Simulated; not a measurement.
Worked calculation: quantum well in an electric field by finite differences. Values are carried at full precision from step to step, so a last printed digit may differ when a step is redone from the rounded ones.

Finite differences on points z_i at the centres of cells of width h: H_ii = (c/h^2)(1/m_(i-1/2) + 1/m_(i+1/2)) + V_i, H_(i,i+1) = -(c/h^2)/m_(i+1/2), where m_(i+1/2) is the mean of the masses at the two points (the end values are repeated outwards), psi = 0 on the points beyond both ends, c = hbar^2/2m0. The field adds e F (z - z0) with z0 the middle of the structure; 1 kV/cm = 1e-5 eV/angstrom.

Constants: hbar^2/2m0 = 3.80998211 eV angstrom^2.

Parameters, chosen for this exercise (near those of a GaAs well in AlAs, Gamma valley only: the X edge of AlAs, about 0.2 eV up, is left out; shifted at random, so the results belong to these values and not to a real crystal): layers = ((15, 0.975, 0.153), (30, 0, 0.0682), (15, 0.975, 0.153)) (each layer: thickness in angstrom, band edge in eV, mass in m0); F = 620 kV/cm (field along z); h = 5 angstrom (cell width of the coarse grid); hf = 0.3125 angstrom (cell width of the fine grid).

## The coarse grid

List the points, the potential with the field, and the masses.

Grid:
```
i   z (angstrom)   V (eV)  m (m0)
1            2.5   0.8045  0.1530
2            7.5   0.8355  0.1530
3           12.5   0.8665  0.1530
4           17.5  -0.0775  0.0682
5           22.5  -0.0465  0.0682
6           27.5  -0.0155  0.0682
7           32.5   0.0155  0.0682
8           37.5   0.0465  0.0682
9           42.5   0.0775  0.0682
10          47.5   1.0835  0.1530
11          52.5   1.1145  0.1530
12          57.5   1.1455  0.1530
```

## The tridiagonal Hamiltonian

Form the diagonal and the neighbouring elements; V in the grid already includes the field.

diagonal H_ii (eV): 2.7966  2.8276  3.2405  3.5350  4.4227  4.4537  4.4847  4.5157  3.6900  3.4575  3.1066  3.1376

H_(i,i+1) (eV): -0.9961  -0.9961  -1.3779  -2.2346  -2.2346  -2.2346  -2.2346  -2.2346  -1.3779  -0.9961  -0.9961

## Lowest levels on the coarse grid

Diagonalise the symmetric tridiagonal matrix; give the three lowest levels and the weights u_i^2 (sum 1) of the two lowest.

levels (eV): 0.1883  0.8309  1.4770

weights on the points:
```
             1      2      3      4      5      6      7      8      9     10     11     12
level 1  0.001  0.007  0.038  0.136  0.187  0.203  0.183  0.138  0.085  0.019  0.003  0.000
level 2  0.013  0.052  0.117  0.188  0.098  0.005  0.040  0.157  0.207  0.090  0.026  0.005
```

## Halving the cell width

The same with h, h/2, ..., h/32. The end points move with h, since psi vanishes half a cell beyond the structure. Richardson value (4 E(h/32) - E(h/16))/3.

Convergence:
```
cell (angstrom)  points  E1 (eV)  E2 (eV)  E1 - finest (meV)
5.0000               12  0.18833  0.83094            -14.551
2.5000               24  0.19873  0.85527             -4.149
1.2500               48  0.20170  0.86332             -1.178
0.6250               96  0.20254  0.86633             -0.338
0.3125              192  0.20280  0.86758             -0.085
0.1562              384  0.20288  0.86814              0.000
```

Richardson values of E1, E2 (eV): 0.20291  0.86832

The coarse grid is 14.6 meV too low in E1. The last differences between rows shrink by a factor 3.0 (4 for a pure h^2 error, 2 for one linear in h).

## Positions and dipoles on the fine grid

With h sum psi^2 = 1: <z - z0> of three levels, |z_12| and |z_13|, the mass m1 from 1/m1 = <1|1/m|1>, and f_1j = (m1/c)(E_j - E_1) z_1j^2.

levels (eV): 0.2028  0.8676  1.6524

<z - z0> (angstrom): -1.5  -0.2  -4.9

|z_12|, |z_13| (angstrom): 8.82  0.11

m1 = 0.0715 m0

f_12, f_13: 0.971  0.000

Parity is broken, so the 1-3 transition is allowed, with 0.00036 times the strength of 1-2. E2 - E1 = 664.8 meV, a wavelength of 1.9 micrometre (hc = 1239.841984 eV nm). Level 2 lies above the lowest point of the outer barriers, so it is a resonance or a state of the finite grid, and values that rest on it depend on the ends of the grid.

## Checks

- E1 at zero field on the grid h/32 against transfer matrices between the same hard ends, eV: both 0.2074.

Run: a small program, `OMP_NUM_THREADS=1 python calculate.py 1280940 1280941 out.jsonl`; Intel(R) Xeon(R) Processor @ 2.30GHz, one thread, shared host; about 0.04 s of CPU time with all checks.
